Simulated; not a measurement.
p-channel MOS with a buried SiGe layer: buried and surface channels: two steps of the calculation.

Gate, insulator, undoped silicon cap (tc), undoped SiGe layer (tw), n-type body with full ionisation. One permittivity for all semiconductor layers. u is the upward band bending at the top of the SiGe layer, where the buried holes p2 sit as a sheet; the surface holes p1 sit at the insulator. Each sheet is one two-dimensional band: p = D Vt ln(1 + exp(eta)), D = m m0 q/(pi hbar^2). E0 = Eg - Vt ln(Nc/Nd) is the height of the Fermi level above the valence edge in the neutral body. Cox = eps0 eox/tox.

Inputs (values chosen for the exercise); band and dielectric values close to those of silicon:
```
symbol,value,unit,meaning
T,300,K,temperature
Eg,1.11,eV,band gap
eps_r,11.6,,relative permittivity
Nc,2.85e19,cm^-3,conduction-band density of states at T
eox,3.9,,relative permittivity of the gate insulator (close to silicon dioxide)
tox,4.1,nm,insulator thickness
Nd,6.3e17,cm^-3,donor density of the body below the channel
Vfb,0.1,V,flat-band voltage
x,0.5,,germanium fraction of the buried layer
kv,0.82,eV,valence-band offset per unit of x
tc,5.7,nm,silicon cap thickness
tw,7.8,nm,thickness of the SiGe layer
m1,0.46,m0,density-of-states mass of holes at the surface
m2,0.33,m0,density-of-states mass of holes in the SiGe
u1,100,cm^2/(V s),hole mobility at the surface
u2,310,cm^2/(V s),hole mobility in the SiGe
Eq,0.04,eV,"quantisation energy, taken equal in both channels"
Vg,-1.46,V,gate voltage
```

Constants: q = 1.602176634e-19 C, kB = 1.380649e-23 J/K, hbar = 1.054571817e-34 J s, m0 = 9.1093837015e-31 kg, Vt = kB T/q, eps0 = 8.8541878128e-14 F/cm where lengths are in cm. Results are converted to the units shown.

Problem 1. New u. Depletion below the SiGe: u - Vt = q Nd W^2/(2 eps0 eps_r) + q Nd W tw/(eps0 eps_r); N_dep = Nd W; eta2 = (u + kv x - Eq - E0)/Vt; us = u + q (N_dep + p2) tc/(eps0 eps_r); eta1 = (us - Eq - E0)/Vt; Vg = Vfb - us - q (N_dep + p1 + p2)/Cox. Newton step u(new) = u - (Vg(u) - Vg)/s, s = dVg/du by central differences over 1e-6 V.

u at the start = 0.69 V

Give: W; N_dep; p2; us; p1; Vg(u); s; u after iteration 1.

Solution 1.

W = 29.783 nm
N_dep = 1.8763e12 cm^-2
p2 = 7.1993e12 cm^-2
us = 1.4970 V
p1 = 8.5607e13 cm^-2
Vg(u) = -19.409 V
s = -465.57
u after iteration 1 = 0.65145 V

Problem 2. Hole sheets and mean mobility. Share p2/(p1 + p2); mean mobility (u1 p1 + u2 p2)/(p1 + p2); field in the cap q (N_dep + p2)/(eps0 eps_r).

converged u = 0.62595178 V

Wanted: p2; p1; share in the SiGe; mean mobility; field in the cap; drop across the cap.

Solution 2.

p2 = 1.5595e12 cm^-2
p1 = 3.2483e10 cm^-2
share in the SiGe = 97.960 %
mean mobility = 305.72 cm^2/(V s)
field in the cap = 0.51851 MV/cm
drop across the cap = 0.29555 V

The drop across the cap is 0.721 of the offset kv x = 0.410 eV, so the surface is the shallower well for holes.

Range of the model: Fixed quantisation energies and sheet charges are rough: real levels rise with the field, and thin caps let the two channels merge.

Numbers from a small program (`OMP_NUM_THREADS=1 python calculate.py 2042110 2042111 out.jsonl`; about 0.02 s on one thread of a shared Intel Xeon 2.30GHz).
